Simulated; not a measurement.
Round nanowire with a gate all round, subbands and threshold shift from confinement: one step of the calculation.

Undoped body with a flat potential across it, hard walls, transport along x. One isotropic valley (g = 1, mx = my = mz = me). Non-parabolicity enters the subband edges through E (1 + al E) = gamma, so E = 2 gamma/(1 + sqrt(1 + 4 al gamma)); motion within a subband is taken as parabolic with the band-edge mass. Energies are counted from the bulk band edge.

Task. Lowest subbands. gamma = C (2 z/(t + dl))^2 (1/my + 1/mz)/2, z the zeros of the Bessel functions J_l (2.404826, 3.831706, 5.135622, 5.520078, ...), twofold for l > 0; the mean inverse mass is an approximation for anisotropic valleys, C = hbar^2/(2 m0). List the 7 lowest, labelled by quantum numbers, with degeneracy g and N_k: N_k = g sqrt(2 mx m0 kB T/(pi hbar^2)).

Values chosen for this exercise; masses close to those of GaAs:
- T = 300 K (temperature)
- me = 0.0674 m0 (mass at the band edge)
- al = 0.56 1/eV (non-parabolicity)
- t = 10.1 nm (diameter)
- dl = 0 nm (widening of the box by penetration into the insulator)

Constants: q = 1.602176634e-19 C, kB = 1.380649e-23 J/K, hbar = 1.054571817e-34 J s, m0 = 9.1093837015e-31 kg, hbar^2/(2 m0) = 0.0380998212 eV nm^2. Results are converted to the units shown.

Find: E_k; g; N_k.

Result.

| subband | E_k (eV) | g | N_k (cm^-1) |
|---|---|---|---|
| 0,1 | 0.12011 | 1 | 1.2065e6 |
| 1,1 | 0.28117 | 2 | 2.4131e6 |
| 2,1 | 0.46403 | 2 | 2.4131e6 |
| 0,2 | 0.52252 | 1 | 1.2065e6 |
| 3,1 | 0.65905 | 2 | 2.4131e6 |
| 1,2 | 0.76405 | 2 | 2.4131e6 |
| 4,1 | 0.86111 | 2 | 2.4131e6 |

Range of the model: Levels near or above 1 eV lie beyond real barriers and upper valleys; they are listed for the hard-wall model only.

Computed by a small program: `OMP_NUM_THREADS=1 python calculate.py 2350145 2350146 out.jsonl`, one thread of a shared Intel Xeon 2.30GHz, about 0.2 s for the whole run.
